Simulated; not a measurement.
# A single thermoelectric leg as a cooler, constant properties: what changes with what

One leg between Th and Tc = Th - dT, with R = (l/sg + 2 rc)/A and K = ka A/l. Half of the Joule heat, contacts included, reaches each end.

Values chosen for this exercise: size of the Seebeck coefficient S = 219 uV/K; electrical conductivity sg = 260 S/cm; thermal conductivity ka = 0.96 W/(m K); leg length l = 0.3 mm; leg area A = 2.5 mm^2; hot-side temperature Th = 310 K; resistivity of each of the two contacts rc = 1.7e-7 ohm cm^2; temperature difference dT = 25 K.

Each table varies one quantity; the others keep the values above.

## Cooling against current

Qc = S Tc I - I^2 R/2 - K dT, power W = S dT I + I^2 R, COP = Qc/W. Qc is largest at I_q = S Tc/R, and COP at I_c = S dT/(R (Mz - 1)), Mz = sqrt(1 + Z (Th + Tc)/2), where COP = (Tc/dT)(Mz - Th/Tc)/(Mz + 1).

Cooling against current:
```
I (A)	Qc (mW)	W (mW)	COP
1.08	-135.3	11.31	-11.96
3.26	-21.12	67.04	-0.3151
5.45	71.42	167.3	0.4268
7.63	141.5	311.3	0.4546
9.82	189.7	500.1	0.3793
12	215.7	732.3	0.2946
14.2	219.6	1011	0.2172
16.4	201.1	1335	0.1507
18.6	160.2	1703	0.09405
20.7	100.3	2097	0.04781
22.9	15.56	2553	0.006095
```

Read the table: what changes, and by how much?

Qc goes from -135 through a maximum of 220 (at I = 14.2 A among the rows listed) to 15.6 mW, and the COP goes from -12.0 through a maximum of 0.455 (at I = 7.63 A among the rows listed) to 0.00610. The exact optima are I_q = 13.5 A and I_c = 6.68 A: Peltier cooling grows as I and Joule heat as I^2. A negative Qc means that the leg heats the cold side.

## Effect of the leg length with contact resistance

Same model as above.

Z = S^2/(R K); the lowest cold side is Tc,min = (sqrt(1 + 2 Z Th) - 1)/Z, so dT,max = Z Tc,min^2/2.

Effect of the leg length with contact resistance:
```
l (mm)	Z Th	dT,max (K)	largest Qc/A (W/cm^2)
0.0051	0.3432	40.27	375.7
0.011	0.3727	42.89	208.0
0.024	0.3884	44.24	103.5
0.052	0.3959	44.89	49.61
0.11	0.3995	45.18	23.85
0.24	0.4012	45.33	11.02
0.52	0.4020	45.40	5.107
1.1	0.4023	45.43	2.418
2.4	0.4025	45.44	1.109
```

What does the comparison show?

Z Th rises from 0.343 to 0.403, towards S^2 sg Th/ka = 0.403; the contacts halve it at l = 2 rc sg = 8.84e-4 mm. The largest cooling flux falls from 376 to 1.11 W/cm^2.

A small program, about 0.01 s, one thread, Intel Xeon 2.30GHz (shared host): `OMP_NUM_THREADS=1 python calculate.py 2800111 2800112 out.jsonl`

Time and hardware: the run behind this took 0.02 s of wall time on one thread of Intel Xeon at 2.3 GHz. The machine was shared, so the time is rough.
